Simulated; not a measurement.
Worked calculation: Ellingham lines: oxide stability, oxygen pressures, gas ratios and reactions at interfaces. Computed by a small Python program that keeps every step. Command: `OMP_NUM_THREADS=1 python calculate.py 3019437 3019438 out.jsonl elling walk`. One thread of a shared host (Intel(R) Xeon(R) Processor @ 2.30GHz), about 0.01 s of CPU time with the checks. Intermediate numbers are printed to about 6 digits and carried at full precision; extremes and crossings named in words are read from the listed rows.

dG = dH - T dS with constant dH and dS, pure solids at unit activity unless said otherwise, pressures in bar. The gas reaction is 2 H2 + O2 -> 2 H2O. Melting, changes of phase, lower oxides and carbides, which would bend or add lines, are left out.

Inputs (values chosen for the exercise, modelled on CoO (oxide 1) and SiO2 (oxide 2)):
```
quantity                                       value       unit
dH of oxide 1                                 -469.6  kJ/mol O2
dS of oxide 1                                   -144  J/(mol K)
dH of oxide 2                                 -913.6  kJ/mol O2
dS of oxide 2                                   -175  J/(mol K)
dH of the gas reaction                          -492  kJ/mol O2
dS of the gas reaction                          -110  J/(mol K)
metal atoms per O2 in oxide 1, n                   2          -
activity of metal 1 in an alloy              0.00012          -
temperature T                                   1050          K
gas ratio supplied, reducing over oxidising    12000          -
dH of 2 C + O2 -> 2 CO                          -223  kJ/mol O2
dS of 2 C + O2 -> 2 CO                           175  J/(mol K)
```

Reactions per mole of O2: 2 Co + O2 -> oxide 1; Si + O2 -> oxide 2. Gas buffer: H2/H2O.

Constants: R = 8.314462618 J/(mol K).

## Free energies and dissociation pressures

dG = dH - T dS; metal and oxide coexist at log10 p(O2) = dG/(R T ln 10).

dG of oxide 1 = -318.4 kJ/mol O2

dG of oxide 2 = -729.85 kJ/mol O2

log10 p(O2) of oxide 1 = -15.8392

log10 p(O2) of oxide 2 = -36.3073

Oxide 2 lies lower, so its metal takes oxygen from the other oxide.

## Displacement at an interface

Metal 2 + oxide 1 -> metal 1 + oxide 2 has dG_x = dG_2 - dG_1 per mole of O2 moved. With metal 1 dissolved at activity a the reaction gains n R T ln a; it is at equilibrium for log10 a* = -dG_x/(n R T ln 10). The lines cross at T_x = (dH_2 - dH_1)/(dS_2 - dS_1).

dG_x, pure metals = -411.45 kJ/mol O2

dG_x at the activity a = -569.083 kJ/mol O2

log10 a* = 10.2341

Crossing temperature T_x: none between 300 and 2500 K

Metal 2 reduces oxide 1 at any activity of metal 1 up to 1, since a* is not below 1: an interlayer of oxide 2 grows. Compounds of the two metals and mixed oxides are left out and can change the verdict.

## The gas buffer

log10 p(O2) of the gas = dG_gas/(R T ln 10) - 2 log10(ratio); an oxide is in equilibrium with the ratio log10 r* = (dG_gas - dG_oxide)/(2 R T ln 10).

dG of the gas reaction = -376.5 kJ/mol O2

log10 p(O2) of the gas = -26.8878

log10 r* of oxide 1 = -1.44513

log10 r* of oxide 2 = 8.78893

The gas oxidises metal 2 and keeps metal 1 clean: selective oxidation. The window for selective oxidation is 10.23 decades of the ratio wide.

## Temperature at which the supplied gas reduces oxide 1; reduction by carbon

With r* the gas ratio in equilibrium with oxide 1 (a higher ratio reduces it), r* = ratio at T_r = (dH_gas - dH_1)/(dS_gas - dS_1 + 2 R ln ratio), given only if between 300 and 2500 K. Carbon reduces oxide 1 at 1 bar of CO above T_C = (dH_C - dH_1)/(dS_C - dS_1); log10 p(CO) at T = (dG_1 - dG_C)/(2 R T ln 10).

T_r: none between 300 and 2500 K

T_C = 773.041 K

log10 p(CO) = 2.19754

The CO line falls with T because the reaction makes gas, while oxide lines rise, so they cross. Pumping CO down to 1e-6 bar lowers T_C to 449 K, where kinetics, not equilibrium, decide.

## The diagram

dG = dH - T dS for each reaction; the gas line is dG_gas - 2 R T ln(ratio), that is R T ln p(O2) of the supplied gas; the ratio in equilibrium with an oxide is log10 r* = (dG_gas - dG_oxide)/(2 R T ln 10).

Lines (kJ/mol O2):
```
T (K)  oxide 1  oxide 2  supplied gas  log10 r* 1  log10 r* 2
500     -397.6  -826.10      -515.095    -2.05800     20.3241
650     -376.0  -799.85      -522.023    -1.78800     15.2422
800     -354.4  -773.60      -528.952    -1.61924     12.0660
950     -332.8  -747.35      -535.880    -1.50378      9.8928
1100    -311.2  -721.10      -542.809    -1.41980      8.3123
1250    -289.6  -694.85      -549.737    -1.35598      7.1111
1400    -268.0  -668.60      -556.666    -1.30584      6.1673
1600    -239.2  -633.60      -565.904    -1.25361      5.1842
```

Oxide 1 is reduced in the supplied gas at all these T. Oxide 2 is stable in the supplied gas at all these T. The gap of log10 r* between the oxides goes from 22.4 to 6.4 decades: it is the difference in dG over 2 R T ln 10.

Checks made by the program: the equilibrium ratio against the equilibrium constant of the reduction (relative difference below 1e-10).
